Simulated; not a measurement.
Inside a calculation. Model: sublimation growth of silicon carbide: vapour species, transport through an inert gas, growth rate and heat balance. Computed by a small Python program that keeps every step. Command: `OMP_NUM_THREADS=1 python calculate.py 3121431 3121432 out.jsonl pvt walk`. One thread of a shared host (Intel(R) Xeon(R) Processor @ 2.30GHz), about 0.01 s of CPU time with the checks. Intermediate numbers are printed to about 7 digits and carried at full precision; extremes and crossings named in words are read from the listed rows.

One-dimensional transport from source to seed; both surfaces are in equilibrium with SiC and carbon. Silicon is in excess in the vapour, so the carbon flux sets the growth. Molar volume of SiC 12.47 cm^3/mol; masses 28.09, 68.18 and 52.11 g/mol for Si, Si2C and SiC2.

Inputs (values chosen for the exercise, of the order of those over SiC in contact with graphite):

| quantity | value | unit |
|---|---|---|
| A(Si) | 12.8 | - |
| B(Si) | 27480 | K |
| A(Si2C) | 14.93 | - |
| B(Si2C) | 34240 | K |
| A(SiC2) | 15.1 | - |
| B(SiC2) | 34050 | K |
| seed temperature T | 2560 | K |
| source less seed temperature | 79 | K |
| gap L | 0.92 | cm |
| inert gas pressure p | 3100 | Pa |
| diffusivity at 273 K and 1e5 Pa | 0.11 | cm^2/s |
| temperature exponent of D | 1.77 | - |
| sticking coefficient alpha | 1 | - |
| thermal conductivity of the crystal | 0.24 | W/(cm K) |
| heat released per mole of SiC | 577 | kJ/mol |
| boule length | 1.3 | cm |

Constants: k_B = 1.380649e-23 J/K; u = 1.6605390666e-27 kg; N_A = 6.02214076e+23 1/mol.

## Vapour at seed and source

log10(p_i/Pa) = A_i - B_i/T. Si/C = (p_Si + 2 p_Si2C + p_SiC2)/(p_Si2C + 2 p_SiC2); the carbon carried is p_Si2C + 2 p_SiC2.

pressures at the seed (Pa): Si 116.3121, Si2C 35.8922, SiC2 62.9823

pressures at the source (Pa): Si 243.7613, Si2C 90.2378, SiC2 157.5380

Si/C in the vapour at the seed = 1.551240

total at the source = 491.5371 Pa

ratio of carbon carried, source over seed = 2.504150

Si is the main species at the seed.

## Transport and growth rate

D = D0 (T_m/273)^n (1e5/p) at the mean temperature T_m. Flux of species i: J_i = (p_source - p_seed)/(R_d + R_i), R_d = k_B T_m L/D, R_i = 2 sqrt(2 pi m_i k_B T_m)/alpha for the two surfaces. Growth rate = (J_Si2C + 2 J_SiC2) V_m/N_A. Excess silicon = (J_Si + 2 J_Si2C + J_SiC2)/(J_Si2C + 2 J_SiC2) - 1.

D = 191.5923 cm^2/s

R_d/R_i for SiC2 = 61.68666

fluxes (1/(cm^2 s)): Si 7.308288e+17, Si2C 3.096008e+17, SiC2 5.399094e+17

growth rate = 1.035742 mm/h

excess silicon per SiC grown = 0.3602369

time for the boule at this rate = 12.55139 h

Diffusion through the gas limits the rate. These fluxes carry 0.36 silicon atoms per SiC beyond what growth needs; they must escape or react with the walls, and the source is left rich in carbon.

## Self-heating of the growth face

The heat of growth q = rate x heat/V_m must flow back through the boule and raises its face by q h/k. With the back of the boule held at T, the face sits at T + x where x = q(T + x, dT - x) h/k; other heat flows are left out.

heat of growth at the first rate = 1.331246 W/cm^2

rise of the face x = 6.811198 K

rate with self-heating = 0.9783282 mm/h

loss of rate = 5.543238 %

## Pressure as the throttle

The formulas are those given above.

Against the inert gas pressure:

| p (Pa) | D (cm^2/s) | R_d/R_i for SiC2 | rate (mm/h) |
|---|---|---|---|
| 10 | 5.939362e+04 | 1.989892e-01 | 5.288375e+01 |
| 30 | 1.979787e+04 | 5.969677e-01 | 3.992702e+01 |
| 100 | 5.939362e+03 | 1.989892e+00 | 2.150404e+01 |
| 300 | 1.979787e+03 | 5.969677e+00 | 9.278359e+00 |
| 1000 | 5.939362e+02 | 1.989892e+01 | 3.103570e+00 |
| 3000 | 1.979787e+02 | 5.969677e+01 | 1.069680e+00 |
| 10000 | 5.939362e+01 | 1.989892e+02 | 3.247674e-01 |
| 30000 | 1.979787e+01 | 5.969677e+02 | 1.086295e-01 |
| 80000 | 7.424202e+00 | 1.591914e+03 | 4.078004e-02 |

The exponent d ln(rate)/d ln p is -0.26 between the first rows and -1.00 between the last; R_d equals R_i at p = 50 Pa. At 8e4 Pa the rate is 0.013 of that at 1000 Pa, which is why a high pressure can hold growth back during heat-up. Rows with p below a few times 490 Pa, the vapour pressure of the source, are outside the dilute model.

Checks made by the program: small-dT limit of the rate against the derivative of the pressures (relative difference 6e-06).
